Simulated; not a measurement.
Ellingham lines: oxide stability, oxygen pressures, gas ratios and reactions at interfaces: one step, computed by a small program.

dG = dH - T dS with constant dH and dS, pure solids at unit activity unless said otherwise, pressures in bar. The gas reaction is 2 CO + O2 -> 2 CO2. Melting, changes of phase, lower oxides and carbides, which would bend or add lines, are left out.

Problem. The gas buffer. log10 p(O2) of the gas = dG_gas/(R T ln 10) - 2 log10(ratio); an oxide is in equilibrium with the ratio log10 r* = (dG_gas - dG_oxide)/(2 R T ln 10).

Inputs (values chosen for the exercise, modelled on Al2O3 (oxide 1) and Cu2O (oxide 2)): dH of the gas reaction = -565 kJ/mol O2; dS of the gas reaction = -174 J/(mol K); temperature T = 1050 K; gas ratio supplied, reducing over oxidising = 3.8e+06; dH of 2 C + O2 -> 2 CO = -223 kJ/mol O2; dS of 2 C + O2 -> 2 CO = 175 J/(mol K).

Reactions per mole of O2: 4/3 Al + O2 -> oxide 1; 4 Cu + O2 -> oxide 2. Gas buffer: CO/CO2.

dG of oxide 1 = -897.45 kJ/mol O2

dG of oxide 2 = -183.25 kJ/mol O2

Constants: R = 8.314462618 J/(mol K).

Give: dG of the gas reaction; log10 p(O2) of the gas; log10 r* of oxide 1; log10 r* of oxide 2.

Solution.

dG of the gas reaction = -382.3 kJ/mol O2

log10 p(O2) of the gas = -32.18

log10 r* of oxide 1 = 12.81

log10 r* of oxide 2 = -4.951

Caution: at 1 bar of CO this gas lies below the carbon line and would drop soot, so the ratio cannot be held.
